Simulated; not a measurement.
Charge stability of a double quantum dot, constant-interaction model with a charge sensor: from two dots to one.

Capacitance matrix C = [[C1, -Cm], [-Cm, C2]], C1 = G1 + X1 + Cm + L1, C2 = G2 + X2 + Cm + L2. Gate charges n1 = (G1 V1 + X1 V2)/q, n2 = (X2 V1 + G2 V2)/q. The state (N1, N2) has U = (1/2) d^T E d with d = (N1 - n1, N2 - n2) and E = q^2 C^(-1). Leads at 0 V; no tunnel coupling, spin or level spacing. The sensor reads s1 <N1> + s2 <N2>.

The states (0,0), (1,0), (0,1) meet where E n = (EC1/2, EC2/2), and (1,1), (1,0), (0,1) where E n = (EC1/2 + ECm, EC2/2 + ECm); the gate voltages follow from n.

Inputs (values chosen for the exercise):
- G1 = 30 aF (gate 1 to dot 1)
- G2 = 33 aF (gate 2 to dot 2)
- X1 = 1.9 aF (gate 2 to dot 1)
- X2 = 2.2 aF (gate 1 to dot 2)
- L1 = 160 aF (dot 1 to leads and ground)
- L2 = 170 aF (dot 2 to leads and ground)

Constants: q = 1.602176634e-19 C. Results are converted to the units shown.

Result of one run:

| EC1 (meV) | ECm (meV) | ECm/EC1 | separation of the triple points in n1 + n2 |
|---|---|---|---|
| 0.7655 | 0.06488 | 0.08475 | 0.1608 |

Which between the dots Cm gave this result: 3.1, 7.6, 19 or 1700 aF?

Cm = 19 aF.

The whole series:

| Cm (aF) | EC1 (meV) | ECm (meV) | ECm/EC1 | separation of the triple points in n1 + n2 |
|---|---|---|---|---|
| 1.3 | 0.8293 | 0.005221 | 0.006295 | 0.01294 |
| 3.1 | 0.8218 | 0.01223 | 0.01488 | 0.03031 |
| 7.6 | 0.8042 | 0.02872 | 0.03571 | 0.07119 |
| 19 | 0.7655 | 0.06488 | 0.08475 | 0.1608 |
| 46 | 0.6982 | 0.1279 | 0.1831 | 0.3169 |
| 110 | 0.6080 | 0.2122 | 0.3490 | 0.5259 |
| 270 | 0.5194 | 0.2951 | 0.5682 | 0.7314 |
| 680 | 0.4584 | 0.3521 | 0.7682 | 0.8727 |
| 1700 | 0.4272 | 0.3812 | 0.8923 | 0.9449 |

ECm/EC1 rises from 0.00630 to 0.892 (it equals Cm/C2), and the separation rises from 0.0129 to 0.945. Zero means a square lattice of independent dots; 1 means parallel lines one electron apart, as for a single large dot. EC1 falls from 0.829 to 0.427 meV.

A small program, `OMP_NUM_THREADS=1 python calculate.py 2470013 2470014 out.jsonl`; Intel Xeon 2.30GHz, shared host, one thread, about 0.01 s.
